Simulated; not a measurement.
Short-period [001] superlattice in sp3s* tight binding: sweeps and comparisons. A value that a table varies takes the place of the one given here.

Planes alternate anion, cation along [001], a/4 apart; at zero in-plane momentum s, pz, s* form one block. All levels of A are shifted so that its Ev (lower root of [[Epa, Vxx], [Vxx, Epc]]) is 0, and those of B so that its Ev is -dEv. A monolayer is an anion plane and the cation plane above it; an anion between unlike cations takes the mean of the two anion levels; each bond takes the couplings of its cation. Block from an anion to the cation above: U with Vss/2 (s,s), Vsapc/2 (s,z), -Vscpa/2 (z,s), Vxx/2 (z,z), Vxapc/2 (s*,z), -Vpaxc/2 (z,s*); to the cation below: the same with the s-z and s*-z signs reversed. The cell of n + m monolayers is closed with the phase exp(2 pi i q). No spin-orbit coupling. In this block 2 (n + m) levels are filled.

For the two lowest empty levels at q = 0: energy, share of the cation weight on A, and Gamma character, the share of the cation amplitudes with Fourier index |j|/(n + m) < 1/4 along the stack (near 1: Gamma-like, near 0: folded from X).

Values chosen for the exercise (A near a published set for InP, B for GaP; the strain from their mismatch of about 7 % is left out; shifted at random, so the results belong to these values and not to a real crystal): pA = (-8.507, 0.872, -1.479, 4.037, 8.26, 7.083, -5.357, 1.876, 4.225, 2.221, 5.571, 3.471, 4.487) eV (order Esa, Epa, Esc, Epc, Exa, Exc, Vss, Vxx, Vxy, Vsapc, Vscpa, Vxapc, Vpaxc); pB = (-8.105, 1.122, -2.197, 4.117, 8.495, 7.183, -7.454, 2.155, 5.124, 4.282, 6.319, 4.666, 5.103) eV (the same for B); dEv = 0.37 eV (valence offset: Ev(B) lies this far below Ev(A)); a = 5.868 angstrom (lattice constant, taken common; strain is left out); nw = 8 (monolayers of A); n2 = 9 (monolayers of A); m2 = 3 (monolayers of B).

## Equal layers of growing thickness

n = m.

Lowest empty levels:
```
n = m  layer (angstrom)  E1 (eV)  on A  Gamma  E2 (eV)  on A  Gamma
2                   5.9   1.8331  0.71   0.92   2.1337  0.37   0.00
3                   8.8   1.7986  0.77   0.99   2.0946  0.20   0.00
4                  11.7   1.7569  0.82   0.99   2.0619  0.11   0.00
6                  17.6   1.6756  0.90   0.99   2.0218  0.04   0.00
8                  23.5   1.6118  0.94   1.00   2.0028  0.02   0.00
10                 29.3   1.5662  0.96   1.00   1.9014  0.91   0.99
12                 35.2   1.5339  0.97   1.00   1.8092  0.93   0.99
14                 41.1   1.5107  0.98   1.00   1.7410  0.95   1.00
18                 52.8   1.4804  0.99   1.00   1.6482  0.97   1.00
```

How do the results move?

The lowest level is Gamma-like on all rows: the X levels of both layers lie too high to be reached. At n = 18 the lowest level lies 0.067 eV above the lowest bulk edge of the two crystals, with 99 % of its cation weight on A.

## Miniband width against barrier thickness

nw monolayers of A and m of B; lowest empty level at q = 0 and q = 1/2. The decay constant is ln(width(4)/width(6)) over two monolayers, each a/2 thick.

Lowest miniband:
```
m  E(q = 0) (eV)  E(q = 1/2) (eV)  width (meV)  Gamma character
1         1.4934           1.7340      240.625             0.99
2         1.5404           1.6907      150.277             1.00
3         1.5695           1.6626       93.098             1.00
4         1.5873           1.6449       57.684             1.00
5         1.5982           1.6339       35.707             1.00
6         1.6050           1.6271       22.099             1.00
8         1.6118           1.6202        8.466             1.00
```

decay constant = 0.1635 1/angstrom

What does this show, and why?

The width falls from 240.6 to 8.47 meV, as exp(-kappa d) with kappa = 0.164 1/angstrom, which stands for the decay constant of the barrier at this energy: each monolayer costs a factor 1.62. The level at q = 0 rises by 118 meV towards that of a single well.

## What each change does

A cell with n = n2 and m = m2. Each row changes one parameter from the base and keeps the others.

Results:
```
case           E1 (eV)  A share 1  Gamma 1  E2 (eV)  A share 2  Gamma 2
base            1.5500       0.94     1.00   2.0274       0.93     0.98
n2 = 11         1.5207       0.96     1.00   1.9062       0.96     0.99
m2 = 5          1.5743       0.94     1.00   1.9848       0.91     0.98
dEv = 0.47 eV   1.5423       0.94     1.00   2.0079       0.55     0.57
```

How do the results move?

The largest shifts from the base row, up to three for each result and ties (the steps differ in size, so this ranks the rows, not the parameters). E1 (eV): n2 -0.0292, m2 +0.0244, dEv -0.0076. A share 1: n2 +0.02; unchanged at the printed digits by m2 and dEv. Gamma 1: unchanged at the printed digits by n2, m2 and dEv. E2 (eV): n2 -0.1211, m2 -0.0425, dEv -0.0195. A share 2: dEv -0.38, n2 +0.03, m2 -0.02. Gamma 2: dEv -0.40, n2 +0.02; unchanged at the printed digits by m2.

A small program; command `OMP_NUM_THREADS=1 python calculate.py 1450972 1450973 out.jsonl`; about 0.2 s on one thread of a shared Intel(R) Xeon(R) Processor @ 2.30GHz.
